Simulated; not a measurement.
# Worked calculation: interface traps by the conductance method, a continuum of levels

Computed by a small program: `OMP_NUM_THREADS=1 python calculate.py 2030018 2030019 out.jsonl`, one thread of a shared Intel Xeon 2.30GHz, about 0.01 s for the whole run. Printed values are rounded.

MOS capacitor on an n-type substrate; psi is the band bending, negative in depletion; only majority carriers are counted. The traps exchange electrons with the conduction band; their admittance lies in parallel with Cd, and that pair in series with Cox and Rs. w = 2 pi f.

Inputs (values chosen for the exercise); band and dielectric values close to those of silicon: temperature T = 350 K; relative permittivity eps_r = 11.8; donor density Nd = 1.3e17 cm^-3; equivalent oxide thickness EOT = 22 nm; band bending psi ps = -0.196 V; capture cross-section for electrons sn = 2.3e-16 cm^2; thermal velocity vth = 2.5e7 cm/s; interface trap density Dit = 1.3e12 cm^-2 eV^-1; series resistance times area Rs = 0.047 ohm cm^2; signal frequency f = 1.4e5 Hz.

Constants: q = 1.602176634e-19 C, kB = 1.380649e-23 J/K, Vt = kB T/q, eps0 = 8.8541878128e-14 F/cm where lengths are in cm. Results are converted to the units shown.

## Capacitances and time constant

Cox = 3.9 eps0/EOT, LD = sqrt(eps0 eps_r Vt/(q Nd)), u = psi/Vt, Cd = (eps0 eps_r/(sqrt(2) LD)) |exp(u) - 1|/sqrt(exp(u) - u - 1); ns = Nd exp(u); tau = 1/(sn vth ns), Cit = q Dit (Dit per eV).

Cox = 156.9606 nF/cm^2
Cd = 255.7229 nF/cm^2
ns = 1.957346e14 cm^-3
tau = 8.885146e-7 s
Cit = 208.2830 nF/cm^2

## Parallel conductance and capacitance

With x = w tau: Gp/w = Cit ln(1 + x^2)/(2 x), Cp = Cd + Cit arctan(x)/x.

x = 0.7815783
Gp/w = 63.52741 nF/cm^2
Cp = 432.5143 nF/cm^2

The peak of Gp/w lies at x = 1.98 with the height 0.402 Cit; this frequency gives 0.305 Cit.

## What the bridge reads

Z = Rs + 1/(i w Cox) + 1/(Gp + i w Cp); the bridge reads 1/Z = Gm + i w Cm.

Cm = 115.6010 nF/cm^2
Gm/w = 5.004218 nF/cm^2

## Extraction from the readings

Ignoring Rs: Gp/w = w Cox^2 Gm/[Gm^2 + w^2 (Cox - Cm)^2].

extracted Gp/w = 71.03198 nF/cm^2

The uncorrected series resistance makes this 12 % above the true Gp/w.
